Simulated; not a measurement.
Inputs raised by 5 %, one at a time: formation energy of a charged point defect from supercell energies. Computed by a small Python program. Command: `OMP_NUM_THREADS=1 python calculate.py 3000227 3000228 out.jsonl formation sens`. One thread of a shared host (Intel(R) Xeon(R) Processor @ 2.30GHz), about 0.01 s of CPU time with the checks.

The host is a compound AB. Making the defect adds n_A = 0, n_B = -1, n_X = 1 atoms to the cell. All total energies are inputs. E_F is counted from the valence-band maximum (VBM); x = 0 is A-rich and x = 1 B-rich growth.

Inputs (values chosen for the exercise, with gap and screening modelled on ZnO): gap E_g = 3.35 eV; E_VBM of the host cell = 2.109 eV; potential alignment dV = 0.035 eV; dielectric constant eps = 8.57; cell length L = 19.4 angstrom; mu_B of the pure element = -4.819 eV; formation enthalpy dH of AB = -0.955 eV; growth condition x = 0.34; Fermi level E_F = 2 eV; temperature T = 600 K; site density N_s = 4.1e+22 cm^-3; mu_X of the pure element = -5.35 eV; formation enthalpy of AX = -1.5 eV.

Defect: impurity X on a B site. Supercell lattice: sc.

charge states q: [3, 2, 1, 0]

E(defect, q) - E(host), in the order of q (eV): [-9.976, -5.246, -0.272, 4.883]

Constants: e^2/(4 pi eps_0) = 14.39964548 eV angstrom; k_B = 8.617333262e-05 eV/K.

Method:
- dmu_A = x dH and dmu_B = (1 - x) dH, so that dmu_A + dmu_B = dH; mu = mu(element) + dmu. The impurity is held at its solubility limit: dmu_X = min(0, dH(AX) - dmu_A).
- The reservoir term is sum n_i mu_i.
- Image-charge correction of a point charge in a neutralising background: E_corr = q^2 alpha e^2/(4 pi eps_0) / (2 eps L), alpha = 2.837297 for a sc array with L the cube root of the volume.
- E_f(q, E_F) = [E(defect, q) - E(host)] - sum n_i mu_i + q (E_VBM + dV + E_F) + E_corr(q).
- eps(q/q-1) = E_f(q - 1, 0) - E_f(q, 0).
- E_f(q, E_F) = E_f(q, 0) + q E_F.
- c_q = N_s exp(-E_f(q, E_F)/k_B T), with all degeneracy factors one and no vibrational entropy.

Runs:
```
input moved                         from        to  level (+3/+2) (eV)  level (+1/0) (eV)  lowest formation energy (eV)  total concentration (cm^-3)
base run                               -         -              1.9717             2.8881                        4.6095                   1.2388e-16
dielectric constant eps             8.57    8.9985              2.0009             2.8940                        4.5852                   2.4908e-16
growth condition x                  0.34     0.357              1.9717             2.8881                        4.6095                   1.2388e-16
Fermi level E_F (eV)                   2       2.1              1.9717             2.8881                        4.8095                   1.7790e-18
temperature T (K)                    600       630              1.9717             2.8881                        4.6095                   8.7281e-15
formation enthalpy dH of AB (eV)  -0.955  -1.00275              1.9717             2.8881                        4.5617                   3.1195e-16
formation enthalpy of AX (eV)       -1.5    -1.575              1.9717             2.8881                        4.6845                   2.9042e-17
potential alignment dV (eV)        0.035   0.03675              1.9699             2.8864                        4.6130                   1.1436e-16
```

Exponents ln(y'/y) / ln(x'/x):
```
input                        level (+3/+2)  level (+1/0)  lowest formation energy  total concentration
dielectric constant eps              0.302         0.041                   -0.108               14.315
growth condition x                   0.000         0.000                    0.000                0.000
Fermi level E_F                      0.000         0.000                    0.871              -86.970
temperature T                        0.000         0.000                    0.000               87.210
formation enthalpy dH of AB          0.000         0.000                   -0.213               18.929
formation enthalpy of AX             0.000         0.000                    0.331              -29.731
potential alignment dV              -0.018        -0.012                    0.016               -1.639
```

Which inputs matter most for each result?

Among the inputs moved here: level (+3/+2) answers most in size to dielectric constant eps (exponent +0.302), next to potential alignment dV (-0.018); its exponent is below 0.0005 for growth condition x, Fermi level E_F, temperature T, formation enthalpy dH of AB, formation enthalpy of AX. level (+1/0) answers most in size to dielectric constant eps (exponent +0.041), next to potential alignment dV (-0.012); its exponent is below 0.0005 for growth condition x, Fermi level E_F, temperature T, formation enthalpy dH of AB, formation enthalpy of AX. lowest formation energy answers most in size to Fermi level E_F (exponent +0.871), next to formation enthalpy of AX (+0.331); its exponent is below 0.0005 for growth condition x, temperature T. total concentration answers most in size to temperature T (exponent +87.210), and about equally to Fermi level E_F (-86.970); its exponent is below 0.0005 for growth condition x.

Caution (all rows): the largest image-charge correction in these energies, q^2 alpha e^2/(8 pi eps_0 eps L) with alpha = 2.837297, exceeds a quarter of the gap; the point-charge term alone is then a rough estimate, usually too large for a charge that is spread out. Caution (all rows): E_f at E_F = 0 is negative for at least one charge state, so in equilibrium E_F cannot reach the valence-band maximum.

Extremes, crossings and ranges named in words are read from the listed rows.
